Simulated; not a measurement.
Inside a calculation: Schottky barriers and band offsets from neutrality levels. Values are carried at full precision from step to step, so a last printed digit may differ when a step is redone from the rounded ones.

Pinning factor S = 1/(1 + 0.1 (eps - 1)^2); depth of the neutrality level below vacuum PhiN = chi + Eg - EN. Barrier for electrons phi_n = S (WM - PhiN) + (PhiN - chi), for holes phi_p = Eg - phi_n; effective work function PhiN + S (WM - PhiN).

Constants: e^2/(4 pi eps0) = 14.39964547 eV angstrom.

Values chosen for the exercise:
- Eg1 = 1.14 eV (gap of material 1, near Si)
- chi1 = 4.02 eV (its electron affinity)
- eps1 = 12.12 (its optical dielectric constant)
- EN1 = 0.29 eV (its neutrality level above the valence top)
- WM = 4.59 eV (work function of a metal)
- Eg2 = 5.8 eV (gap of material 2, near HfO2)
- chi2 = 2.44 eV (its electron affinity)
- eps2 = 4.08 (its optical dielectric constant)
- EN2 = 3.57 eV (its neutrality level above the valence top)
- dl = 1.9 angstrom (width of the interface dipole layer)
- ei = 1 (its dielectric constant)

## Barrier of a metal contact

Compare with the Schottky-Mott value WM - chi (S = 1) and full pinning (S = 0).

S = 0.0748
PhiN = 4.870 eV
phi_n = 0.829 eV
phi_p = 0.311 eV
phi_n for S = 1 and S = 0 (eV): [0.570, 0.850]

The barrier lies 7 % of the way from the pinned to the Schottky-Mott value.

## Band offsets of two materials

Offset of the conduction edges, dEc = Ec(2) - Ec(1) = (chi1 - PhiN1) - (chi2 - PhiN2) + S (PhiN1 - PhiN2), PhiN = chi + Eg - EN, S = 1/(1 + 0.1 (eps - 1)^2) of the material with the wider gap; dEv = Ev(1) - Ev(2) = Eg2 - Eg1 - dEc.

Compare with the affinity rule (S = 1) and aligned neutrality levels (S = 0).

PhiN1, PhiN2 (eV): [4.870, 4.670]

S = 0.5132
dEc = 1.483 eV
dEv = 3.177 eV
dEc for S = 1 and S = 0 (eV): [1.580, 1.380]

As a gate insulator on material 1, material 2 should offer 1 eV at each edge; it does at both (smaller barrier 1.48 eV, for electrons).

## The density of gap states that S implies

S and PhiN are those of material 1, from the metal contact. In the picture of a dipole layer, S = 1/(1 + 4 pi (e^2/4 pi eps0) D dl/ei) with D states per area and energy. The charge in the gap states is D (WM - PhiN) S electrons missing per area, and the dipole step is (1 - S)(WM - PhiN). 1 angstrom^-2 = 1e16 cm^-2.

D = 3.597e+14 1/(cm^2 eV)
electrons missing from the gap states (negative: in excess) = -7.53e+12 cm^-2
dipole step = -0.259 eV

A surface holds about 1e15 atoms per cm^2, so 0.8 % of an electron per atom makes this step.

## Checks

- Offset for S = 1 against the difference of the affinities (eV): both 1.580.

Computed by a small Python program: `OMP_NUM_THREADS=1 python calculate.py 1880039 1880040 out.jsonl` (the numbers bound the seed that draws the inputs); one thread of a shared host (Intel(R) Xeon(R) Processor @ 2.30GHz), about 0.01 s for the whole set of steps.

Timing: the run behind this needed under 0.01 s of wall time on one thread of Intel Xeon at 2.3 GHz. The machine was shared with other jobs.
